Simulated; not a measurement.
p-channel MOS with a buried SiGe layer: buried and surface channels: two steps of the calculation.

Gate, insulator, undoped silicon cap (tc), undoped SiGe layer (tw), n-type body with full ionisation. One permittivity for all semiconductor layers. u is the upward band bending at the top of the SiGe layer, where the buried holes p2 sit as a sheet; the surface holes p1 sit at the insulator. Each sheet is one two-dimensional band: p = D Vt ln(1 + exp(eta)), D = m m0 q/(pi hbar^2). E0 = Eg - Vt ln(Nc/Nd) is the height of the Fermi level above the valence edge in the neutral body. Cox = eps0 eox/tox.

Values chosen for this exercise; band and dielectric values close to those of silicon:
- T = 350 K (temperature)
- Eg = 1.14 eV (band gap)
- eps_r = 11.9 (relative permittivity)
- Nc = 3.55e19 cm^-3 (conduction-band density of states at T)
- eox = 3.9 (relative permittivity of the gate insulator (close to silicon dioxide))
- tox = 2.2 nm (insulator thickness)
- Nd = 2.8e17 cm^-3 (donor density of the body below the channel)
- Vfb = 0.51 V (flat-band voltage)
- x = 0.39 (germanium fraction of the buried layer)
- kv = 0.79 eV (valence-band offset per unit of x)
- tc = 3.1 nm (silicon cap thickness)
- tw = 4.7 nm (thickness of the SiGe layer)
- m1 = 0.47 m0 (density-of-states mass of holes at the surface)
- m2 = 0.24 m0 (density-of-states mass of holes in the SiGe)
- u1 = 61 cm^2/(V s) (hole mobility at the surface)
- u2 = 320 cm^2/(V s) (hole mobility in the SiGe)
- Eq = 0.06 eV (quantisation energy, taken equal in both channels)
- Vg = -0.72 V (gate voltage)

Constants: q = 1.602176634e-19 C, kB = 1.380649e-23 J/K, hbar = 1.054571817e-34 J s, m0 = 9.1093837015e-31 kg, Vt = kB T/q, eps0 = 8.8541878128e-14 F/cm where lengths are in cm. Results are converted to the units shown.

Task 1. New u. Depletion below the SiGe: u - Vt = q Nd W^2/(2 eps0 eps_r) + q Nd W tw/(eps0 eps_r); N_dep = Nd W; eta2 = (u + kv x - Eq - E0)/Vt; us = u + q (N_dep + p2) tc/(eps0 eps_r); eta1 = (us - Eq - E0)/Vt; Vg = Vfb - us - q (N_dep + p1 + p2)/Cox. Newton step u(new) = u - (Vg(u) - Vg)/s, s = dVg/du by central differences over 1e-6 V.

u at the start = 0.72 V

Give: W; N_dep; p2; us; p1; Vg(u); s; u after iteration 1.

Result 1.

W = 52.42 nm
N_dep = 1.468e12 cm^-2
p2 = 1.070e12 cm^-2
us = 0.8396 V
p1 = 4.853e9 cm^-2
Vg(u) = -0.5891 V
s = -5.670
u after iteration 1 = 0.7431 V

Task 2. Hole sheets and mean mobility. Share p2/(p1 + p2); mean mobility (u1 p1 + u2 p2)/(p1 + p2); field in the cap q (N_dep + p2)/(eps0 eps_r).

converged u = 0.73917851 V

Find: p2; p1; share in the SiGe; mean mobility; field in the cap; drop across the cap.

Result 2.

p2 = 1.780e12 cm^-2
p1 = 2.873e10 cm^-2
share in the SiGe = 98.41 %
mean mobility = 315.9 cm^2/(V s)
field in the cap = 0.4972 MV/cm
drop across the cap = 0.1541 V

The drop across the cap is 0.500 of the offset kv x = 0.308 eV, so the surface is the shallower well for holes.

Range of the model: Fixed quantisation energies and sheet charges are rough: real levels rise with the field, and thin caps let the two channels merge.

A small program, about 0.02 s, one thread, Intel Xeon 2.30GHz (shared host): `OMP_NUM_THREADS=1 python calculate.py 2042140 2042141 out.jsonl`
